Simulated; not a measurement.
Inside a calculation. Model: transient enhanced diffusion after implantation: plus-n interstitials, dissolving clusters and loss to the surface. Computed by a small Python program that keeps every step. Command: `OMP_NUM_THREADS=1 python calculate.py 3014161 3014162 out.jsonl ted walk`. One thread of a shared host (Intel(R) Xeon(R) Processor @ 2.30GHz), about 0.01 s of CPU time with the checks. Intermediate numbers are printed to about 6 digits and carried at full precision; extremes and crossings named in words are read from the listed rows.

The implant leaves n Q interstitials in clusters at depth R_p. While clusters last they hold the free interstitials at a supersaturation S = C_I/C_I*; interstitials drain to the surface, and the part f_I of the dopant diffusion that uses interstitials speeds up in proportion to S.

Inputs (values chosen for the exercise, modelled on boron in silicon):
```
quantity                                        value      unit
dopant prefactor D0                             0.996    cm^2/s
dopant activation energy E                       3.52        eV
interstitial share f_I of the diffusion          0.95         -
prefactor of D_I C_I*                         1.9e+26  1/(cm s)
activation energy of D_I C_I*                    4.97        eV
prefactor S0 of the supersaturation             3e-05         -
energy E_S of the supersaturation                1.65        eV
implant dose Q                                1.5e+14    1/cm^2
interstitials kept per ion n                        1         -
depth of the damage R_p                            39        nm
surface recombination length L_s                  1.3        nm
starting width of the dopant profile sigma_0      6.1        nm
anneal (peak) temperature T                       850         C
hold time t                                       370         s
```

Anneal: isothermal.

Constants: k_B = 8.617333262e-05 eV/K.

## Rates at the anneal temperature

D* = D0 exp(-E/(k_B T)); D_I C_I* = P0 exp(-E_I/(k_B T)); S = 1 + S0 exp(E_S/(k_B T)); flux to the surface J = D_I C_I* (S - 1)/(R_p + L_s); D/D* = f_I S + (1 - f_I)/S, taking vacancies as depleted to 1/S. 1 nm = 1e-7 cm. Temperatures in kelvin are T(C) + 273.15.

equilibrium diffusivity D* = 1.59727e-16 cm^2/s

D_I C_I* = 9494.24 1/(cm s)

supersaturation S = 761.276

flux J = 1.79113e+12 1/(cm^2 s)

enhancement D/D* = 723.212

## Duration and total effect at this temperature

The clusters last tau = n Q/J. If they dissolve fully at this T, the extra budget is (D/D* - 1) D* tau.

duration tau = 83.7462 s

extra budget if complete = 9.66071e-12 cm^2

For f_I S well above 1 this is f_I n Q (R_p + L_s) D*/(D_I C_I*) = 9.66e-12 cm^2, which does not depend on S.

## The anneal

Isothermal: T is constant for the time t. Integrate dN/dt = -J while N > 0 from N = n Q, and d(Dt)/dt = D* (D/D*) while N > 0, D* afterwards; sigma^2 = sigma_0^2 + 2 (Dt).

budget (Dt) with the transient = 9.71981e-12 cm^2

budget without it = 5.90992e-14 cm^2

share of interstitials left = 0

final width sigma = 44.5104 nm

width without the transient = 7.00213 nm

The clusters are gone before the end. The budget is 164 times the equilibrium one. Caution: a constant S is a simplification: real clusters ripen, so S falls during the anneal; extrinsic diffusion, dopant clustering and the effect of the surface on the dopant profile are ignored.

## Complete anneals at different temperatures

Each row is isothermal and lasts just tau = n Q/J; total budget D* (D/D*) tau, equilibrium part D* tau; sigma^2 = sigma_0^2 + 2 (Dt).

Removing all clusters:
```
T (C)        S      tau (s)  total budget (cm^2)  equilibrium part (cm^2)  sigma (nm)
700    10525.2  1.65667e+04          9.72680e-11              9.72780e-15     139.610
750     4024.5  2.39333e+03          4.17895e-11              1.09303e-14      91.625
800     1683.4  4.14060e+02          1.94287e-11              1.21487e-14      62.633
850      761.3  8.37462e+01          9.67409e-12              1.33766e-14      44.408
900      368.6  1.94103e+01          5.11580e-12              1.46081e-14      32.563
950      189.7  5.07000e+00          2.85362e-12              1.58385e-14      24.656
1000     103.0  1.47156e+00          1.66996e-12              1.70639e-14      19.267
1050      58.8  4.68975e-01          1.02099e-12              1.82808e-14      15.537
1100      35.1  1.62439e-01          6.50168e-13              1.94865e-14      12.932
```

tau falls by a factor 100000 from the first row to the last, with an activation energy near E_I - E_S = 3.32 eV. The total budget goes from 9.73e-11 to 6.50e-13 cm^2: a hotter anneal gives less diffusion, as D*/(D_I C_I*) falls with an energy E_I - E = 1.45 eV. This is why damage is removed hot and fast.

Checks made by the program: budget against direct integration (relative difference below 1e-10).
